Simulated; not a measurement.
# From log10 r* of oxide 1 back to dH of oxide 1

Model: Ellingham lines: oxide stability, oxygen pressures, gas ratios and reactions at interfaces. Computed by a small Python program. Command: `OMP_NUM_THREADS=1 python calculate.py 3012209 3012210 out.jsonl elling inv`. One thread of a shared host (Intel(R) Xeon(R) Processor @ 2.30GHz), about 0.01 s of CPU time with the checks.

dG = dH - T dS with constant dH and dS, pure solids at unit activity unless said otherwise, pressures in bar. The gas reaction is 2 CO + O2 -> 2 CO2. Melting, changes of phase, lower oxides and carbides, which would bend or add lines, are left out.

Inputs (values chosen for the exercise, modelled on WO2 (oxide 1) and NiO (oxide 2)):

| quantity | value | unit |
|---|---|---|
| dS of oxide 1 | -174 | J/(mol K) |
| dH of oxide 2 | -471.3 | kJ/mol O2 |
| dS of oxide 2 | -177 | J/(mol K) |
| dH of the gas reaction | -565 | kJ/mol O2 |
| dS of the gas reaction | -174 | J/(mol K) |
| temperature T | 1150 | K |
| gas ratio supplied, reducing over oxidising | 64 | - |
| dH of 2 C + O2 -> 2 CO | -223 | kJ/mol O2 |
| dS of 2 C + O2 -> 2 CO | 175 | J/(mol K) |

Reactions per mole of O2: W + O2 -> oxide 1; 2 Ni + O2 -> oxide 2. Gas buffer: CO/CO2.

Constants: R = 8.314462618 J/(mol K).

Method. dG = dH - T dS; metal and oxide coexist at log10 p(O2) = dG/(R T ln 10). log10 p(O2) of the gas = dG_gas/(R T ln 10) - 2 log10(ratio); an oxide is in equilibrium with the ratio log10 r* = (dG_gas - dG_oxide)/(2 R T ln 10).

Task: A run gave the result below. Find the dH of oxide 1, known to lie between -720 and -340 kJ/mol O2.

log10 r* of oxide 1 = -0.8675323

Result:

Each step takes the trial c = (a f_b - b f_a)/(f_b - f_a), f being the result less the target; c replaces end b, the old b replaces a if the sign of f changed, and otherwise f_a is halved.

Scan of the range:

| dH of oxide 1 (kJ/mol O2) | log10 r* of oxide 1 |
|---|---|
| -720 | 3.52009 |
| -657 | 2.08934 |
| -593 | 0.63589 |
| -530 | -0.79486 |
| -467 | -2.22561 |
| -403 | -3.67906 |
| -340 | -5.10981 |

False position (Illinois rule) inside the bracket:

| step | end a | end b | trial | log10 r* of oxide 1 |
|---|---|---|---|---|
| 1 | -530 | -467 | -526.800 | -0.867532 |

log10 r* of oxide 1 falls at every point of a 13-point scan of the range (every second point is shown), so one value fits; it is bracketed by -530 and -467. The scan shows a straight line, so linear interpolation between any two rows gives the answer at once. Answer: dH of oxide 1 = -526.8 kJ/mol O2.

Caution: at 1 bar of CO this gas lies below the carbon line and would drop soot, so the ratio cannot be held.
